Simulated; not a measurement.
Sublimation growth of silicon carbide: vapour species, transport through an inert gas, growth rate and heat balance. From one set of inputs to another, one input at a time. Computed by a small Python program. Command: `OMP_NUM_THREADS=1 python calculate.py 3120021 3120022 out.jsonl pvt ladder`. One thread of a shared host (Intel(R) Xeon(R) Processor @ 2.30GHz), about 0.01 s of CPU time with the checks.

One-dimensional transport from source to seed; both surfaces are in equilibrium with SiC and carbon. Silicon is in excess in the vapour, so the carbon flux sets the growth. Molar volume of SiC 12.47 cm^3/mol; masses 28.09, 68.18 and 52.11 g/mol for Si, Si2C and SiC2.

The inputs printed are set A. Inputs not listed in the table keep their values of set A, so the rows need not describe a real material.

Inputs (values chosen for the exercise, of the order of those over SiC in contact with graphite): A(Si) = 12.81; B(Si) = 27510 K; A(Si2C) = 14.88; B(Si2C) = 34140 K; A(SiC2) = 15.09; B(SiC2) = 34040 K; seed temperature T = 2310 K; source less seed temperature = 55 K; gap L = 1.8 cm; inert gas pressure p = 3600 Pa; diffusivity at 273 K and 1e5 Pa = 0.084 cm^2/s; temperature exponent of D = 1.64; sticking coefficient alpha = 1; boule length = 0.62 cm.

Constants: k_B = 1.380649e-23 J/K; u = 1.6605390666e-27 kg; N_A = 6.02214076e+23 1/mol.

Method:
- log10(p_i/Pa) = A_i - B_i/T.
- Si/C = (p_Si + 2 p_Si2C + p_SiC2)/(p_Si2C + 2 p_SiC2); the carbon carried is p_Si2C + 2 p_SiC2.
- D = D0 (T_m/273)^n (1e5/p) at the mean temperature T_m. Flux of species i: J_i = (p_source - p_seed)/(R_d + R_i), R_d = k_B T_m L/D, R_i = 2 sqrt(2 pi m_i k_B T_m)/alpha for the two surfaces. Growth rate = (J_Si2C + 2 J_SiC2) V_m/N_A.
- Excess silicon = (J_Si + 2 J_Si2C + J_SiC2)/(J_Si2C + 2 J_SiC2) - 1.

Each row keeps all changes above it:
```
input moved                                from    to  Si/C in the vapour at the seed  excess silicon per SiC grown  R_d/R_i for SiC2
set A                                         -     -                          2.2042                       0.85089            277.69
boule length (cm)                          0.62   2.5                          2.2042                       0.85089            277.69
diffusivity at 273 K and 1e5 Pa (cm^2/s)  0.084  0.14                          2.2042                       0.85152            166.61
seed temperature T (K)                     2310  2320                          2.1661                       0.82402            165.81
source less seed temperature (K)             55    52                          2.1661                       0.82892            165.93
inert gas pressure p (Pa)                  3600   140                          2.1661                       0.86374              6.45
gap L (cm)                                  1.8     4                          2.1661                       0.84466             14.34
```

Si/C in the vapour at the seed goes from 2.20 to 2.17, a factor 0.9827 in all. The largest single move comes from seed temperature T (a factor 0.9827). Excess silicon per SiC grown goes from 0.851 to 0.845, a factor 0.9927 in all. The largest single move comes from inert gas pressure p (a factor 1.04), but it runs against the net change; the largest move in the direction of the net change is seed temperature T (a factor 0.968). R_d/R_i for SiC2 goes from 278 to 14.3, a factor 0.0516 in all. The largest single move comes from inert gas pressure p (a factor 0.0389), and gap L works against it (a factor 2.22). The single moves hold for this order of the switches; the total does not depend on the order.

Extremes, crossings and ranges named in words are read from the listed rows.
